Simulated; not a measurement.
Inside a calculation. Model: p-channel MOS with a buried SiGe layer: buried and surface channels.

A small program, `OMP_NUM_THREADS=1 python calculate.py 2042199 2042200 out.jsonl`; Intel Xeon 2.30GHz, shared host, one thread, about 0.02 s. Printed values are rounded.

Gate, insulator, undoped silicon cap (tc), undoped SiGe layer (tw), n-type body with full ionisation. One permittivity for all semiconductor layers. u is the upward band bending at the top of the SiGe layer, where the buried holes p2 sit as a sheet; the surface holes p1 sit at the insulator. Each sheet is one two-dimensional band: p = D Vt ln(1 + exp(eta)), D = m m0 q/(pi hbar^2). E0 = Eg - Vt ln(Nc/Nd) is the height of the Fermi level above the valence edge in the neutral body. Cox = eps0 eox/tox.

Values chosen for this exercise; band and dielectric values close to those of silicon:
```
symbol    value        unit                                                                 meaning
T           250           K                                                             temperature
Eg          1.1          eV                                                                band gap
eps_r      11.6                                                               relative permittivity
Nc      2.15e19       cm^-3                                  conduction-band density of states at T
eox        9.04              relative permittivity of the gate insulator (close to aluminium oxide)
tox         3.5          nm                                                     insulator thickness
Nd       1.4e18       cm^-3                             donor density of the body below the channel
Vfb        0.68           V                                                       flat-band voltage
x          0.22                                              germanium fraction of the buried layer
kv         0.73          eV                                       valence-band offset per unit of x
tc          1.1          nm                                                   silicon cap thickness
tw          9.5          nm                                             thickness of the SiGe layer
m1         0.59          m0                          density-of-states mass of holes at the surface
m2          0.3          m0                             density-of-states mass of holes in the SiGe
u1           97  cm^2/(V s)                                            hole mobility at the surface
u2          130  cm^2/(V s)                                               hole mobility in the SiGe
Eq         0.06          eV                       quantisation energy, taken equal in both channels
Vg        -1.28           V                                                            gate voltage
```

Constants: q = 1.602176634e-19 C, kB = 1.380649e-23 J/K, hbar = 1.054571817e-34 J s, m0 = 9.1093837015e-31 kg, Vt = kB T/q, eps0 = 8.8541878128e-14 F/cm where lengths are in cm. Results are converted to the units shown.

Range of the model: Fixed quantisation energies and sheet charges are rough: real levels rise with the field, and thin caps let the two channels merge.

## Starting value

u = 0.95 V.

u at the start = 0.95 V

## Iteration 1: new u

Depletion below the SiGe: u - Vt = q Nd W^2/(2 eps0 eps_r) + q Nd W tw/(eps0 eps_r); N_dep = Nd W; eta2 = (u + kv x - Eq - E0)/Vt; us = u + q (N_dep + p2) tc/(eps0 eps_r); eta1 = (us - Eq - E0)/Vt; Vg = Vfb - us - q (N_dep + p1 + p2)/Cox. Newton step u(new) = u - (Vg(u) - Vg)/s, s = dVg/du by central differences over 1e-6 V.

W = 21.1680 nm
N_dep = 2.96352e12 cm^-2
p2 = 2.52771e12 cm^-2
us = 1.04422 V
p1 = 3.65118e11 cm^-2
Vg(u) = -0.774512 V
s = -10.5154
u after iteration 1 = 0.998071 V

## Iteration 2: new u

As before.

W = 21.8775 nm
N_dep = 3.06285e12 cm^-2
p2 = 7.38899e12 cm^-2
us = 1.17742 V
p1 = 1.89479e13 cm^-2
Vg(u) = -2.55712 V
s = -62.5144
u after iteration 2 = 0.977642 V

## Course of the iteration

Stop when the step is below 1e-10 V, or after 40 iterations.

Course of the iteration:
```
iteration  u before the step (V)   step (V)
1                           0.95     0.0481
2                       0.998071    -0.0204
3                       0.977642   -3.26e-3
4                       0.974379   -2.38e-4
5                       0.974141   -1.32e-6
6                       0.974140  -4.11e-11
```

Converged in 6 iterations.

## Hole sheets and mean mobility

converged u = 0.974140 V

Depletion below the SiGe: u - Vt = q Nd W^2/(2 eps0 eps_r) + q Nd W tw/(eps0 eps_r); N_dep = Nd W; eta2 = (u + kv x - Eq - E0)/Vt; us = u + q (N_dep + p2) tc/(eps0 eps_r); eta1 = (us - Eq - E0)/Vt; Vg = Vfb - us - q (N_dep + p1 + p2)/Cox. Share p2/(p1 + p2); mean mobility (u1 p1 + u2 p2)/(p1 + p2); field in the cap q (N_dep + p2)/(eps0 eps_r).

p2 = 4.72448e12 cm^-2
p1 = 4.43850e12 cm^-2
share in the SiGe = 51.5606 %
mean mobility = 114.015 cm^2/(V s)
field in the cap = 1.20710 MV/cm
drop across the cap = 0.132781 V

The drop across the cap is 0.827 of the offset kv x = 0.161 eV, so the surface is the shallower well for holes.
